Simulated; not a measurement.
Changing the HCl per H2 in the feed y_h: gas equilibrium in the Si-H-Cl system over solid silicon: deposition, etching and selectivity. Computed by a small Python program. Command: `OMP_NUM_THREADS=1 python calculate.py 3003856 3003857 out.jsonl sicl sweep`. One thread of a shared host (Intel(R) Xeon(R) Processor @ 2.30GHz), about 0.4 s of CPU time with the checks.

Ideal gas over pure silicon; species H2, HCl, SiCl4, SiHCl3, SiH2Cl2, SiCl2; Cl2 and SiH4 are negligible. Pressures in bar.

Inputs (values chosen for the exercise, modelled on the Si-H-Cl system):
```
quantity,value,unit
temperature T,1420,K
pressure p,0.03,bar
source per H2 in the feed y_s,0.0098,-
start: log10 p(HCl)/bar,-3,-
largest number of steps,60,-
```

Silicon source: SiCl4.

dH of formation from Si, H2, Cl2 (kJ/mol): HCl -94.72, SiCl4 -661.1, SiHCl3 -498.2, SiH2Cl2 -323.5, SiCl2 -171.5

dS of formation (J/(mol K)): HCl 6.09, SiCl4 -131, SiHCl3 -103, SiH2Cl2 -92.3, SiCl2 36.6

Constants: R = 8.314462618 J/(mol K).

Method:
- Per H2: Cl = 4 y_s + y_h, H = 2 + y_h, Si = y_s. Cl/H is conserved; Si/Cl is not.
- K_i = exp[-(dH_i - T dS_i)/(R T)]. Eliminating Cl2 with HCl, a species SiH_a Cl_c has p = K_i K_HCl^(-c) p(HCl)^c p(H2)^((a - c)/2) =: Q_i p(HCl)^c p(H2)^((a - c)/2).
- Two unknowns: for a trial p(HCl), p(H2) follows from the sum of pressures = p; the residual is r = log10[(sum c p)/(2 p(H2) + sum a p)] - log10(Cl/H), the sums running over all species with c chlorine and a hydrogen atoms, HCl included.
- Newton steps in log10 p(HCl) with a backward difference of 1e-6; where no p(H2) fits (a dash) the trial is lowered by 0.5 and later steps stay below it, by halving; the larger root for p(H2) is taken; stop at |r| < 1e-10.
- (Si/Cl) in equilibrium = sum of silicon species/(sum c p). Yield = 1 - (Si/Cl)eq/(Si/Cl)feed: positive for deposition, negative for etching. The feed is at the boundary when y_s/(Cl per H2) equals the equilibrium ratio.

One run for each value:
```
HCl per H2 in the feed y_h,equilibrium yield,Si/Cl in equilibrium,Si/Cl in the feed,share of chlorine as HCl
0.0020,0.549,0.1074,0.2379,0.7841
0.0037,0.518,0.1102,0.2284,0.7784
0.0130,0.338,0.1243,0.1877,0.7496
0.0240,0.105,0.1389,0.1551,0.7200
0.0450,-0.388,0.1616,0.1164,0.6734
0.0850,-1.450,0.1933,0.0789,0.6076
0.1600,-3.695,0.2310,0.0492,0.5276
0.3000,-8.321,0.2693,0.0289,0.4431
```

Give the missing row, HCl per H2 in the feed y_h = 0.0069.

Computed row:
```
HCl per H2 in the feed y_h  equilibrium yield  Si/Cl in equilibrium  Si/Cl in the feed  share of chlorine as HCl
0.0069                                  0.458                0.1153             0.2126                    0.7681
```

Interpolating between the two neighbouring rows (the first column on a logarithmic scale, the others too where they are positive) misses most in equilibrium yield, by 8.5 %. Over the rows, equilibrium yield falls from 0.549 to -8.32; Si/Cl in equilibrium rises from 0.107 to 0.269 (exponent d ln y / d ln x 0.042 between the first rows and 0.24 between the last); Si/Cl in the feed falls from 0.238 to 0.0289 (exponent d ln y / d ln x -0.066 between the first rows and -0.85 between the last). Added HCl lowers Si/Cl of the feed, which meets that of the equilibrium between y_h = 0.024 and 0.045, the boundary between growth and etching.
